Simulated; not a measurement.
# Repeaters on a long line

k repeaters of size h (resistance R0/h, input and output capacitance h C0 each) cut the line into k parts: t = k [0.69 (R0/h)(c Lr/k + 2 h C0) + 0.38 r c (Lr/k)^2 + 0.69 r (Lr/k) h C0]. The best size is h = sqrt(R0 c/(r C0)) for any k. Switched capacitance c Lr + 2 k h C0.

Inputs (values chosen for the exercise):
- R0 = 5200 ohm (resistance of a unit repeater)
- C0 = 0.16 fF (input capacitance of a unit repeater)
- Lr = 2200 um (length of the long line)

r = 15.6643 ohm/um
c = 0.0612775 fF/um

The same in every row: best h = 11.28.

Repeaters on a long line:
```
k    t at best h (ps)  t at h/2 (ps)  capacitance at best h (fF)  capacitance at h/2 (fF)
1                1852           1874                       138.4                    136.6
6               386.9          408.4                       156.5                    145.6
12              246.7          268.1                       178.1                    156.5
20              197.0          218.5                       207.0                    170.9
29              180.0          201.4                       239.4                    187.1
39              175.8          197.3                       275.5                    205.2
55              181.0          202.5                       333.3                    234.0
78              198.0          219.4                       416.2                    275.5
118             236.2          257.7                       560.6                    347.7
```

The delay goes from 1850 through a minimum of 176 (at k = 39 among the rows listed) to 236 ps; the continuous optimum is k = Lr sqrt(0.38 r c/(1.38 R0 C0)) = 39.2. At the best row, halving their size costs 12.2 % in delay and saves 25.5 % of the switched capacitance.

A small program, about 0.01 s, one thread, Intel Xeon 2.30GHz (shared host): `OMP_NUM_THREADS=1 python calculate.py 2100147 2100148 out.jsonl`
